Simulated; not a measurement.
Interface traps by the conductance method, a continuum of levels: two steps of the calculation.

MOS capacitor on an n-type substrate; psi is the band bending, negative in depletion; only majority carriers are counted. The traps exchange electrons with the conduction band; their admittance lies in parallel with Cd, and that pair in series with Cox and Rs. w = 2 pi f.

Parameters, values chosen for the exercise; band and dielectric values those of a made-up semiconductor: temperature T = 300 K; relative permittivity eps_r = 11.5; donor density Nd = 3.3e16 cm^-3; equivalent oxide thickness EOT = 2.5 nm; band bending psi ps = -0.189 V; capture cross-section for electrons sn = 8.4e-17 cm^2; thermal velocity vth = 2.1e7 cm/s; interface trap density Dit = 1.3e11 cm^-2 eV^-1; series resistance times area Rs = 0.01 ohm cm^2; signal frequency f = 2300 Hz.

Constants: q = 1.602176634e-19 C, kB = 1.380649e-23 J/K, Vt = kB T/q, eps0 = 8.8541878128e-14 F/cm where lengths are in cm. Results are converted to the units shown.

Question 1. Capacitances and time constant. Cox = 3.9 eps0/EOT, LD = sqrt(eps0 eps_r Vt/(q Nd)), u = psi/Vt, Cd = (eps0 eps_r/(sqrt(2) LD)) |exp(u) - 1|/sqrt(exp(u) - u - 1); ns = Nd exp(u); tau = 1/(sn vth ns), Cit = q Dit (Dit per eV).

Wanted: Cox; Cd; ns; tau; Cit.

Answer 1.

Cox = 1381 nF/cm^2
Cd = 128.4 nF/cm^2
ns = 2.205e13 cm^-3
tau = 2.571e-5 s
Cit = 20.83 nF/cm^2

Question 2. What the bridge reads. Z = Rs + 1/(i w Cox) + 1/(Gp + i w Cp); the bridge reads 1/Z = Gm + i w Cm.

Cox = 1381.2533 nF/cm^2
Gp/w = 3.6241297 nF/cm^2
Cp = 148.29843 nF/cm^2

Wanted: Cm; Gm/w.

Answer 2.

Cm = 133.93 nF/cm^2
Gm/w = 2.9580 nF/cm^2

Computed by a small program: `OMP_NUM_THREADS=1 python calculate.py 2030046 2030047 out.jsonl`, one thread of a shared Intel Xeon 2.30GHz, about 0.01 s for the whole run.
